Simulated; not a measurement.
Worked calculation: virtual-crystal alloy A(1-x)B(x) in sp3s* tight binding. Values are carried at full precision from step to step, so a last printed digit may differ when a step is redone from the rounded ones.

Virtual crystal: a(x) = (1 - x) aA + x aB (Vegard); the six levels are averaged linearly; the seven couplings follow Harrison's rule, V(x) a(x)^2 = (1 - x) V_A aA^2 + x V_B aB^2. No spin-orbit coupling and no disorder. Gaps are measured from the top of the valence band at Gamma; the Delta value is the minimum on (kx,0,0) for kx from 0.5 to 1.

Inputs chosen for the exercise (A near a published set for GaAs, B for GaP; such sets place X and L only to about 0.5 eV; the results hold for these values, not for the real material): aA = 5.649 angstrom (lattice constant of A); aB = 5.455 angstrom (of B); pA = (-8.371, 1.044, -2.648, 3.663, 8.571, 6.738, -6.426, 1.961, 5.07, 4.491, 5.767, 4.831, 4.812) eV (order Esa, Epa, Esc, Epc, Exa, Exc, Vss, Vxx, Vxy, Vsapc, Vscpa, Vxapc, Vpaxc); pB = (-8.133, 1.128, -2.199, 4.101, 8.524, 7.184, -7.447, 2.159, 5.141, 4.292, 6.294, 4.659, 5.076) eV (the same for B); x = 0.74 (fraction of B).

## Parameters of the alloy

Form a(x) and the thirteen parameters.

a(x) = 5.5054 angstrom

parameters (eV): Esa -8.1949, Epa 1.1062, Esc -2.3157, Epc 3.9871, Exa 8.5362, Exc 7.0680, Vss -7.1693, Vxx 2.1053, Vxy 5.1228, Vsapc 4.3475, Vscpa 6.1512, Vxapc 4.7072, Vpaxc 5.0049

Against a plain linear average the 1/a^2 rule changes Vss by +12.2 meV and Vxy by +0.3 meV.

## Levels at Gamma

The parameters stand in the order Esa, Epa, Esc, Epc, Exa, Exc, Vss, Vxx, Vxy, Vsapc, Vscpa, Vxapc, Vpaxc. At k = 0 the s levels are the roots of [[Esa, Vss], [Vss, Esc]] and the p levels those of [[Epa, Vxx], [Vxx, Epc]]; the direct gap runs from the lower p root to the lower of the two upper roots.

s roots (eV): -13.0038  2.4932

p roots (eV): -0.0043  5.0976

direct gap = 2.4975 eV

The lowest empty level at Gamma is s-like.

## The Hamiltonian at L

sp3s* tight binding, nearest neighbours only: anion (a) at 0, cation (c) at a/4 (1,1,1), orbitals s, px, py, pz, s* on each; k in units of 2 pi/a. With phases e_j = exp(i (pi/2) k.n_j) for n = (1,1,1), (1,-1,-1), (-1,1,-1), (-1,-1,1): g0 = (e1+e2+e3+e4)/4, g1 = (e1+e2-e3-e4)/4, g2 = (e1-e2+e3-e4)/4, g3 = (e1-e2-e3+e4)/4. The diagonal holds the levels Esa, Epa, Exa (s*) and Esc, Epc, Exc. Anion-cation block: <sa|sc> = Vss g0; <sa|xc> = Vsapc g1; <xa|sc> = -Vscpa g1; <xa|xc> = Vxx g0; <xa|yc> = <ya|xc> = Vxy g3, <xa|zc> = <za|xc> = Vxy g2, <ya|zc> = <za|yc> = Vxy g1; <s*a|xc> = Vxapc g1; <xa|s*c> = -Vpaxc g1; y and z take g2 and g3 in place of g1; s-s* and s*-s* vanish.

k = (1/2,1/2,1/2); parameters in the order Esa, Epa, Esc, Epc, Exa, Exc, Vss, Vxx, Vxy, Vsapc, Vscpa, Vxapc, Vpaxc.

g0, g1, g2, g3: 0.3536-0.3536i  -0.3536+0.3536i  -0.3536+0.3536i  -0.3536+0.3536i

H (eV), lower triangle (Hermitian):
```
                  sa               xa               ya               za              s*a       sc
sa           -8.1949
xa                 0           1.1062
ya                 0                0           1.1062
za                 0                0                0           1.1062
s*a                0                0                0                0           8.5362
sc   -2.5347-2.5347i   2.1748+2.1748i   2.1748+2.1748i   2.1748+2.1748i                0  -2.3157
xc   -1.5371-1.5371i   0.7443+0.7443i  -1.8112-1.8112i  -1.8112-1.8112i  -1.6642-1.6642i        0
yc   -1.5371-1.5371i  -1.8112-1.8112i   0.7443+0.7443i  -1.8112-1.8112i  -1.6642-1.6642i        0
zc   -1.5371-1.5371i  -1.8112-1.8112i  -1.8112-1.8112i   0.7443+0.7443i  -1.6642-1.6642i        0
s*c                0   1.7695+1.7695i   1.7695+1.7695i   1.7695+1.7695i                0        0

         xc      yc      zc     s*c
xc   3.9871
yc        0  3.9871
zc        0       0  3.9871
s*c       0       0       0  7.0680
```

## Levels at L

Diagonalise H; four bands are filled. The top of the valence band is the lower p root at Gamma.

levels (eV): -10.9001  -6.8978  -1.3439  -1.3439  2.2006  4.0289  6.4372  6.4372  9.6322  12.1231

gap from the valence top to L = 2.2049 eV

## The three valleys

The same at Gamma, along Delta and at L.

gaps (eV): Gamma 2.4975, Delta 2.2669, L 2.2049

position of the Delta minimum = 1.000 2 pi/a

In this model the alloy is indirect, with its lowest valley at L and the next 62 meV above. So small a spacing lies within the error of the model, so its order says little about the real alloy. The bowing from disorder and bond relaxation, left out here, lowers real gaps, by tenths of an eV in badly matched pairs.

## Checks

- Direct gap from the blocks against the full matrix: both 2.49754.

(a small program, `OMP_NUM_THREADS=1 python calculate.py 1450520 1450521 out.jsonl`, Intel(R) Xeon(R) Processor @ 2.30GHz, 1 thread, shared host, about 0.04 s.)
